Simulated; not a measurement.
# Changing the spread s_f

Model: hydrogen passivation and dissociation of interface defects with a spread of activation energies. Computed by a small Python program. Command: `OMP_NUM_THREADS=1 python calculate.py 3027644 3027645 out.jsonl passivation sweep`. One thread of a shared host (Intel(R) Xeon(R) Processor @ 2.30GHz), about 0.01 s of CPU time with the checks.

Active defects P react as P + H2 -> HP + H and HP -> P + H; released atomic hydrogen is removed. All defects start active. Activation energies are normally distributed, independently for the two reactions.

Inputs (values chosen for the exercise, close to those used for dangling bonds at Si/SiO2):

| quantity | value | unit |
|---|---|---|
| defect density N_0 | 1.6e+12 | cm^-2 |
| mean passivation energy E_f | 1.55 | eV |
| prefactor k_f0 | 7e-09 | cm^3/s |
| mean dissociation energy E_d | 2.75 | eV |
| spread s_d | 0.079 | eV |
| prefactor k_d0 | 3.4e+13 | 1/s |
| dissolved hydrogen [H2] | 5.7e+17 | cm^-3 |
| anneal temperature T | 720 | K |
| anneal time t | 47 | s |

Ambient: hydrogen.

Constants: k_B = 8.617333262e-05 eV/K.

Method. a = k_f0 [H2] exp(-E_f/k_B T), b = k_d0 exp(-E_d/k_B T); the active share of one kind of site is b/(a + b) + (a/(a + b)) exp(-(a + b) t). Full average: z from -5 to 5 in steps of 0.125 with normalised weights exp(-z^2/2), energy = mean + spread x z, over both energies.

One run for each value:

| spread s_f (eV) | active share | active share, single energy |
|---|---|---|
| 0.010 | 0.07450 | 0.070546 |
| 0.037 | 0.11341 | 0.070546 |
| 0.064 | 0.16512 | 0.070546 |
| 0.091 | 0.21224 | 0.070546 |
| 0.120 | 0.25376 | 0.070546 |
| 0.150 | 0.28771 | 0.070546 |
| 0.170 | 0.30624 | 0.070546 |
| 0.200 | 0.32921 | 0.070546 |

Describe and explain the trends.

Over the rows, active share rises from 0.0745 to 0.329 (exponent d ln y / d ln x 0.32 between the first rows and 0.45 between the last); active share, single energy does not change. A wider spread leaves more sites whose passivation is slow.
